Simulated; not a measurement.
# Changing the seed temperature T

Model: sublimation growth of silicon carbide: vapour species, transport through an inert gas, growth rate and heat balance. Computed by a small Python program. Command: `OMP_NUM_THREADS=1 python calculate.py 3120009 3120010 out.jsonl pvt sweep`. One thread of a shared host (Intel(R) Xeon(R) Processor @ 2.30GHz), about 0.01 s of CPU time with the checks.

One-dimensional transport from source to seed; both surfaces are in equilibrium with SiC and carbon. Silicon is in excess in the vapour, so the carbon flux sets the growth. Molar volume of SiC 12.47 cm^3/mol; masses 28.09, 68.18 and 52.11 g/mol for Si, Si2C and SiC2.

Inputs (values chosen for the exercise, of the order of those over SiC in contact with graphite): A(Si) = 12.8; B(Si) = 27480 K; A(Si2C) = 14.87; B(Si2C) = 34160 K; A(SiC2) = 15.05; B(SiC2) = 34080 K; source less seed temperature = 51 K; gap L = 0.51 cm; inert gas pressure p = 2700 Pa; diffusivity at 273 K and 1e5 Pa = 0.096 cm^2/s; temperature exponent of D = 1.83; sticking coefficient alpha = 1; boule length = 3.8 cm.

Constants: k_B = 1.380649e-23 J/K; u = 1.6605390666e-27 kg; N_A = 6.02214076e+23 1/mol.

Method:
- log10(p_i/Pa) = A_i - B_i/T.
- Si/C = (p_Si + 2 p_Si2C + p_SiC2)/(p_Si2C + 2 p_SiC2); the carbon carried is p_Si2C + 2 p_SiC2.
- D = D0 (T_m/273)^n (1e5/p) at the mean temperature T_m. Flux of species i: J_i = (p_source - p_seed)/(R_d + R_i), R_d = k_B T_m L/D, R_i = 2 sqrt(2 pi m_i k_B T_m)/alpha for the two surfaces. Growth rate = (J_Si2C + 2 J_SiC2) V_m/N_A.
- Excess silicon = (J_Si + 2 J_Si2C + J_SiC2)/(J_Si2C + 2 J_SiC2) - 1.

One run for each value; columns: (1) seed temperature T (K); (2) growth rate (mm/h); (3) Si/C in the vapour at the seed; (4) excess silicon per SiC grown; (5) total at the source (Pa):
```
(1)          (2)     (3)     (4)         (5)
2150  4.1203e-03  3.3825  1.7248  2.6563e+00
2288  3.2749e-02  2.5025  1.0887  1.6117e+01
2356  8.3154e-02  2.2142  0.8781  3.6722e+01
2425  2.0286e-01  1.9856  0.7101  8.1446e+01
2494  4.7091e-01  1.8052  0.5768  1.7418e+02
2562  1.0327e+00  1.6630  0.4713  3.5642e+02
2631  2.1969e+00  1.5465  0.3844  7.1426e+02
2700  4.4952e+00  1.4516  0.3133  1.3896e+03
```

Give the missing row, seed temperature T (K) = 2219.

Computed row; columns: (1) seed temperature T (K); (2) growth rate (mm/h); (3) Si/C in the vapour at the seed; (4) excess silicon per SiC grown; (5) total at the source (Pa):
```
(1)          (2)     (3)     (4)         (5)
2219  1.1998e-02  2.8821  1.3642  6.6976e+00
```

Interpolating between the two neighbouring rows (linearly) misses most in growth rate (mm/h), by 54 %. Over the rows, growth rate (mm/h) rises from 0.00412 to 4.50 (exponent d ln y / d ln x 34 between the first rows and 28 between the last); Si/C in the vapour at the seed falls from 3.38 to 1.45 (exponent d ln y / d ln x -5.1 between the first rows and -2.4 between the last); excess silicon per SiC grown falls from 1.72 to 0.313 (exponent d ln y / d ln x -7.4 between the first rows and -7.9 between the last). A line of ln(rate) against 1/(k_B T) (k_B = 8.617333e-5 eV/K) gives an apparent activation energy of 6.36 eV, against ln(10) k_B B = 6.76 eV for SiC2. Si/C falls on heating because the carbon species have the larger B.

Caution (rows 2700): the vapour is not dilute in the inert gas, so convective (Stefan) flow, left out here, raises the flux. Caution (rows 2700): rates of several mm/h are above those at which good crystals are usually grown; heat removal and polytype stability then limit.
